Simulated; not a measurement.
Worked calculation: formation energy of a charged point defect from supercell energies. Computed by a small Python program that keeps every step. Command: `OMP_NUM_THREADS=1 python calculate.py 3009504 3009505 out.jsonl formation walk`. One thread of a shared host (Intel(R) Xeon(R) Processor @ 2.30GHz), about 0.01 s of CPU time with the checks. Intermediate numbers are printed to about 7 digits and carried at full precision; extremes and crossings named in words are read from the listed rows.

The host is a compound AB. Making the defect adds n_A = -1, n_B = 0 atoms to the cell. All total energies are inputs. E_F is counted from the valence-band maximum (VBM); x = 0 is A-rich and x = 1 B-rich growth.

Inputs (values chosen for the exercise, with gap and screening modelled on GaAs): gap E_g = 1.41 eV; E_VBM of the host cell = 6.001 eV; potential alignment dV = -0.055 eV; dielectric constant eps = 13; cell length L = 17.8 angstrom; mu_A of the pure element = -4.808 eV; formation enthalpy dH of AB = -0.494 eV; growth condition x = 0.87; Fermi level E_F = 0.278 eV; temperature T = 800 K; site density N_s = 3.8e+22 cm^-3.

Defect: vacancy of A. Supercell lattice: bcc.

charge states q: [0, -1, -2]

E(defect, q) - E(host), in the order of q (eV): [8.801, 15.627, 22.476]

Constants: e^2/(4 pi eps_0) = 14.39964548 eV angstrom; k_B = 8.617333262e-05 eV/K.

## Chemical potentials

dmu_A = x dH and dmu_B = (1 - x) dH, so that dmu_A + dmu_B = dH; mu = mu(element) + dmu. The reservoir term is sum n_i mu_i.

dmu_A = -0.42978 eV

dmu_B = -0.06422 eV

sum n_i mu_i = 5.23778 eV

## Image-charge corrections

Image-charge correction of a point charge in a neutralising background: E_corr = q^2 alpha e^2/(4 pi eps_0) / (2 eps L), alpha = 2.888462 for a bcc array with L the cube root of the volume.

E_corr (eV): (q=0) 0.0000000, (q=-1) 0.0898721, (q=-2) 0.3594886

Caution: the largest image-charge correction in these energies, q^2 alpha e^2/(8 pi eps_0 eps L) with alpha = 2.888462, exceeds a quarter of the gap; the point-charge term alone is then a rough estimate, usually too large for a charge that is spread out.

## Formation energies at E_F = 0

E_f(q, E_F) = [E(defect, q) - E(host)] - sum n_i mu_i + q (E_VBM + dV + E_F) + E_corr(q).

E_f(q, 0) (eV): (q=0) 3.563220, (q=-1) 4.533092, (q=-2) 5.705709

## Transition levels and the lower envelope

eps(q/q') = [E_f(q', 0) - E_f(q, 0)]/(q - q'). U of state q is eps(q/q-1) - eps(q+1/q). The stable state at each E_F is the lowest line E_f(q, 0) + q E_F.

One-electron levels above the VBM (eV):
```
level      energy  U of the state between this level and the next
(0/-1)   0.969872                                       0.2027443
(-1/-2)  1.172616                                               -
```

Stable states:
```
q   from E_F (eV)  to E_F (eV)
0        0.000000     0.969872
-1       0.969872     1.172616
-2       1.172616     1.410000
```

Stable in the gap, from the VBM up: 0, -1, -2.

## The first and the last level

eps(q/q-1) = E_f(q - 1, 0) - E_f(q, 0).

level (0/-1) = 0.9698721 eV

level (-1/-2) = 1.172616 eV

## Concentrations at the given E_F and T

E_f(q, E_F) = E_f(q, 0) + q E_F. c_q = N_s exp(-E_f(q, E_F)/k_B T), with all degeneracy factors one and no vibrational entropy.

Charge states:
```
q   E_f (eV)   c_q (cm^-3)         share
0   3.563220  1.356705e+00  9.999562e-01
-1  4.255092  5.941319e-05  4.379034e-05
-2  5.149709  1.374192e-10  1.012845e-10
```

lowest formation energy = 3.56322 eV

total concentration = 1.356765 cm^-3

mean charge = -4.379054e-05 e

State 0 holds 100.0 % of the defects.

## Fermi level and growth conditions

Each entry is the lowest E_f over q.

Lowest formation energy (eV):
```
E_F (eV)  stable q  A-rich, x = 0   x = 0.5  B-rich, x = 1
0.000            0       3.993000  3.746000       3.499000
0.176            0       3.993000  3.746000       3.499000
0.352            0       3.993000  3.746000       3.499000
0.529            0       3.993000  3.746000       3.499000
0.705            0       3.993000  3.746000       3.499000
0.881            0       3.993000  3.746000       3.499000
1.057           -1       3.905872  3.658872       3.411872
1.234           -2       3.667489  3.420489       3.173489
1.410           -2       3.315489  3.068489       2.821489
```

Going from A-rich to B-rich growth shifts every line by -0.494 eV and moves no transition level. The slope of the envelope is the stable charge, so E_f is highest in the rows from E_F = 0 to 0.881 eV, where the neutral state is stable: the defect forms most easily in n-type material.

## What the corrections do to the levels

Levels eps(q/q-1) with the terms q dV and E_corr left out or kept.

Levels above the VBM (eV):
```
level          raw  with alignment  with image charge  with both
(0/-1)   0.8250000       0.8800000           0.914872   0.969872
(-1/-2)  0.8480000       0.9030000           1.117616   1.172616
```

Alignment moves every level by -dV = +0.055 eV. The image term moves eps(q/q-1) by (1 - 2q) E_corr(1): (0/-1) by +0.090, (-1/-2) by +0.270 eV, donor levels down and acceptor levels up. It adds 2 E_corr(1) = 0.180 eV to every U.

Checks made by the program: envelope against a direct minimum on a grid (relative difference below 1e-10).
